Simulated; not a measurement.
From momentum relaxation time tau_m back to acoustic deformation potential D_A: scattering rates of a carrier in a spherical band by Fermi's golden rule. Computed by a small Python program. Command: `OMP_NUM_THREADS=1 python calculate.py 3011926 3011927 out.jsonl scatter inv`. One thread of a shared host (Intel(R) Xeon(R) Processor @ 2.30GHz), about 0.01 s of CPU time with the checks.

For isotropic or elastic processes the rate listed is the momentum relaxation rate; for polar optical scattering the out-scattering rate W and the momentum rate W (1 - (k'/k) <cos>) differ. Transfer to upper valleys is left out, so total rates above their minima (about 0.3 eV in GaAs) are too low.

Inputs (values chosen for the exercise, modelled on AlN):
```
quantity                               value    unit
effective mass m                       0.319     m_0
non-parabolicity alpha                 0.094    1/eV
static permittivity eps_s                8.5       -
high-frequency permittivity eps_inf      4.6       -
density rho                             3260  kg/m^3
sound velocity v_l                     11200     m/s
optical phonon energy hbar w             109     meV
piezoelectric coupling K               0.096       -
ionised impurity density N_I         7.1e+17  1/cm^3
temperature T                            200       K
carrier energy E                          45     meV
```

Crystal: polar. Band: Kane. Impurity formula: Brooks-Herring. Further scattering: none.

Constants: k_B = 1.380649e-23 J/K; e = 1.602176634e-19 C; hbar = 1.054571817e-34 J s; m_0 = 9.1093837015e-31 kg; k_B = 8.617333262e-05 eV/K; hbar = 6.582119569e-16 eV s; eps_0 = 8.8541878128e-12 F/m.

Method:
- Kane band: hbar^2 k^2/(2 m) = E (1 + alpha E), speed v = hbar k/(m (1 + 2 alpha E)), states per spin, volume and energy g(E) = m k (1 + 2 alpha E)/(2 pi^2 hbar^2); overlap factors are set to 1. Masses are multiplied by m_0 and all formulas are in SI units.
- Phonon occupation N_q = 1/(exp(hbar w/(k_B T)) - 1).
- Acoustic deformation potential (elastic, equipartition, absorption and emission together): 1/tau = 2 pi k_B T D_A^2 g(E)/(hbar rho v_l^2).
- Polar optical, unscreened: W = e^2 w (1/eps_inf - 1/eps_s) m (1 + 2 alpha E') ln|(k + k')/(k - k')| / (4 pi eps_0 hbar^2 k), times N_q for absorption (E' = E + hbar w) and N_q + 1 for emission (E' = E - hbar w > 0), with alpha = 0 for a parabolic band; mean cosine of the angle <cos> = (k^2 + k'^2)/(2 k k') - 1/ln|(k + k')/(k - k')|.
- Momentum rate of a polar process: W (1 - (k'/k) <cos>).
- Piezoelectric (elastic, unscreened, momentum relaxation): 1/tau = e^2 K^2 k_B T m (1 + 2 alpha E)/(2 pi eps_s eps_0 hbar^3 k), with alpha = 0 for a parabolic band.
- Singly charged impurities, momentum relaxation: 1/tau = N_I e^4 m (1 + 2 alpha E) Phi/(8 pi (eps_s eps_0)^2 hbar^3 k^3), with alpha = 0 for a parabolic band.
- Brooks-Herring: Phi = ln(1 + b) - b/(1 + b), b = 4 k^2 L_s^2.
- Debye screening by free carriers of density N_I: L_s = sqrt(eps_s eps_0 k_B T/(e^2 N_I)).
- Rates add: 1/tau_m is the sum, and the mean free path is v tau_m.

Problem. A run gave the result below. Find the acoustic deformation potential D_A, known to lie between 7.2 and 16 eV.

momentum relaxation time tau_m = 120.7538 fs

Solution.

Each step takes the trial c = (a f_b - b f_a)/(f_b - f_a), f being the result less the target and a, b, c the logarithms of the listed values; c replaces end b, the old b replaces a if the sign of f changed, and otherwise f_a is halved.

Scan of the range:
```
acoustic deformation potential D_A (eV)  momentum relaxation time tau_m (fs)
7.20                                                                 124.561
8.22                                                                 122.525
9.40                                                                 119.934
10.70                                                                116.829
12.30                                                                112.720
14.00                                                                108.100
16.00                                                                102.464
```

False position (Illinois rule, in the logarithm of the input) inside the bracket:
```
step    end a    end b    trial  momentum relaxation time tau_m (fs)
1     8.22000  9.40000  9.00943                              120.818
2     9.40000  9.00943  9.03709                              120.756
3     9.40000  9.03709  9.03887                              120.752
4     9.03709  9.03887  9.03801                              120.754
5     9.03887  9.03801  9.03801                              120.754
```

Momentum relaxation time tau_m falls at every point of a 13-point scan of the range (every second point is shown), so one value fits; it is bracketed by 8.22 and 9.40. Answer: acoustic deformation potential D_A = 9.038 eV.
